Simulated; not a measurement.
# Changing the bulk lifetime tau_b without iron

Model: photoconductance decay in a wafer: bulk and surface recombination modes, and iron detection by pair splitting. Computed by a small Python program. Command: `OMP_NUM_THREADS=1 python calculate.py 3112437 3112438 out.jsonl pcd sweep`. One thread of a shared host (Intel(R) Xeon(R) Processor @ 2.30GHz), about 0.03 s of CPU time with the checks.

Both faces of the wafer have the same S; injection is low and all coefficients are constant. x runs from -W/2 to W/2.

Inputs (values chosen for the exercise, modelled on p-type silicon):
```
quantity,value,unit
thickness W,150,micrometre
diffusivity D,27.2,cm^2/s
surface recombination velocity S,2.9,cm/s
iron density [Fe],3.8e+11,1/cm^3
electron cross section of Fe_i,4.5e-15,cm^2
effective electron cross section of FeB,5.1e-16,cm^2
thermal velocity v_th,1.1e+07,cm/s
```

Method:
- Even modes cos(a x) obey b tan b = S W/(2 D) with b = a W/2, odd modes sin(a x) obey -b cot b = S W/(2 D); each decays at the rate 1/tau_b + D a^2.
- tau_eff is the decay time of the first mode. The surface time is 1/(D a^2) of that mode; shortcuts for it are W/(2 S), W^2/(pi^2 D) and their sum, whose error is sum/surface time - 1.
- Low-injection rates add: 1/tau = 1/tau_eff + v_th sigma [Fe], with sigma of FeB before and of Fe_i after the pairs are split; [Fe] = C (1/tau_after - 1/tau_before), C = 1/(v_th (sigma_i - sigma_FeB)); a 1 % change needs about [Fe] = 0.01 C/tau_eff. The value for FeB is an effective one that includes re-emission from its level.

One run for each value:
```
bulk lifetime tau_b without iron (microsecond),tau_eff (microsecond),tau_eff/tau_b,drop of the lifetime (%),[Fe] for a 1 % change at this tau_eff (1/cm^3)
1,9.9961e-01,0.99961,1.636,2.2793e+11
10,9.9615e+00,0.99615,13.992,2.2872e+10
32,3.1609e+01,0.98778,33.061,7.2081e+09
100,9.6278e+01,0.96278,57.124,2.3665e+09
320,2.8477e+02,0.88992,74.718,8.0008e+08
1000,7.2121e+02,0.72121,82.579,3.1592e+08
3200,1.4305e+03,0.44703,85.489,1.5928e+08
10000,2.0552e+03,0.20552,86.431,1.1086e+08
```

Give the missing row, bulk lifetime tau_b without iron (microsecond) = 3.2.

Computed row; columns: (1) bulk lifetime tau_b without iron (microsecond); (2) tau_eff (microsecond); (3) tau_eff/tau_b; (4) drop of the lifetime (%); (5) [Fe] for a 1 % change at this tau_eff (1/cm^3):
```
(1)         (2)      (3)    (4)         (5)
3.2  3.1960e+00  0.99876  5.028  7.1289e+10
```

Interpolating between the two neighbouring rows (the first column on a logarithmic scale, the others too where they are positive) misses most in drop of the lifetime (%), by 3.8 %. Over the rows, tau_eff (microsecond) rises from 1.000 to 2060 (exponent d ln y / d ln x 1.00 between the first rows and 0.32 between the last); tau_eff/tau_b falls from 1.000 to 0.206 (exponent d ln y / d ln x -7.3e-4 between the first rows and -0.68 between the last); drop of the lifetime (%) rises from 1.64 to 86.4 (exponent d ln y / d ln x 0.97 between the first rows and 0.0096 between the last). At the low end the exponent of tau_eff is 1.00, close to 1: the bulk sets the decay.
